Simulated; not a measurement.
Worked calculation: interstitial-substitutional diffusion of a fast metal impurity in a wafer (kick-out and dissociative mechanisms). Computed by a small Python program that keeps every step. Command: `OMP_NUM_THREADS=1 python calculate.py 3018042 3018043 out.jsonl kickout walk`. One thread of a shared host (Intel(R) Xeon(R) Processor @ 2.30GHz), about 0.3 s of CPU time with the checks. Intermediate numbers are printed to about 6 digits and carried at full precision; extremes and crossings named in words are read from the listed rows.

The metal moves as an interstitial A_i and dissolves on lattice sites either by kicking out a self-interstitial (A_i = A_s + I) or by filling a vacancy (A_i + V = A_s). With A_i at its solubility, local equilibrium and c = C_s/C_s*, self-interstitials and vacancies obey C_I/C_I* = 1/c and C_V/C_V* = c.

Inputs (values chosen for the exercise, loosely like those of gold in silicon):
```
quantity                            value      unit
prefactor of D_i C_i*             1.7e+21  1/(cm s)
energy of D_i C_i*                      3        eV
prefactor of D_I C_I*             1.1e+26  1/(cm s)
energy of D_I C_I*                   4.93        eV
prefactor of D_V C_V*             5.3e+22  1/(cm s)
energy of D_V C_V*                   4.17        eV
prefactor of the solubility C_s*  8.4e+22    1/cm^3
energy of C_s*                       1.78        eV
temperature T                         975         C
wafer thickness d                     775        um
time t                               3400         s
```

Constants: k_B = 8.617333262e-05 eV/K.

## Effective diffusivities

Each transport product and the solubility is prefactor x exp(-energy/(k_B T)). D_A = D_i C_i*/C_s*, D_K = D_I C_I*/C_s*, D_F = D_V C_V*/C_s*. Temperatures in kelvin are T(C) + 273.15.

solubility C_s* = 5.45755e+15 1/cm^3

D_A = 2.39914e-07 cm^2/s

D_K = 2.50062e-10 cm^2/s

D_F = 1.41143e-10 cm^2/s

D_A is 610 times D_K + D_F: in a crystal free of sinks, and as long as D_K/c stays well below D_A, the removal of self-interstitials or the supply of vacancies limits its uptake.

## Diffusivity against concentration

In defect-free silicon dc/dt = d/dx [(D_K/c^2 + D_F) dc/dx], c = 1 at both faces. D_K = D_I C_I*/C_s* and D_F = D_V C_V*/C_s*. The two terms are equal at c* = sqrt(D_K/D_F). Take c = 1, 0.5, 0.2, 0.1, 0.03 and 0.01.

c* = 1.33105

Effective diffusivity (cm^2/s):
```
c     kick-out term        total
1.00    2.50062e-10  3.91205e-10
0.50    1.00025e-09  1.14139e-09
0.20    6.25156e-09  6.39270e-09
0.10    2.50062e-08  2.51474e-08
0.03    2.77847e-07  2.77988e-07
0.01    2.50062e-06  2.50076e-06
```

c* exceeds 1, so kick-out leads at every c reached in in-diffusion. As c falls towards D_K/D_A = 0.0010 the supply of A_i no longer keeps up, and the kick-out term levels off as D_K/(c + D_K/D_A)^2.

## Closed forms

Pure kick-out: the centre rises as c_m = (2/d) sqrt(pi D_K t) while c_m is small. Pure dissociative or sink-rich cases give erfc profiles with depth 2 sqrt(D_F t) or 2 sqrt(D_A t). The short time that the interstitial metal needs to fill the wafer is neglected.

centre value c_m, closed form = 0.0421761

depth 2 sqrt(D_F t) = 13.8547 um

depth 2 sqrt(D_A t) = 571.212 um

Caution: the depth 2 sqrt(D_A t) exceeds half the wafer, so in a sink-rich wafer the profiles from the two faces overlap and a single erfc no longer holds.

## Profile at time t

Numerical solution on half the wafer: 70 cells graded towards the face (edges at (d/2)(j/70)^2.5), flux = -gradient of the potential u = -D_K/c + D_F c, start c = 1e-4, stiff integration with tolerance 1e-6; results hold three digits (further zeros are padding). Metal per area = 2 C_s* x integral of c over the half wafer.

Profile:
```
depth (um)       c  erfc with D_F alone
0.78         0.917                0.937
1.9          0.813                0.846
3.9          0.669                0.691
12           0.375                0.221
39           0.159             6.87e-05
78          0.0948               < 1e-7
160         0.0589               < 1e-7
270         0.0455               < 1e-7
370         0.0422               < 1e-7
```

centre value c, numerical = 0.0422

metal dissolved per area = 3.80e+13 1/cm^2

c drops to 0.375 within 3 % of the half thickness and is 0.0422 at the centre: a U-shaped profile, since D_K/c^2 is small at the faces and large inside. The closed form gives 0.0422 at the centre.

Checks made by the program: numerical centre value without vacancies against the square-root law, at c_m = 0.03 (relative difference 3e-03).
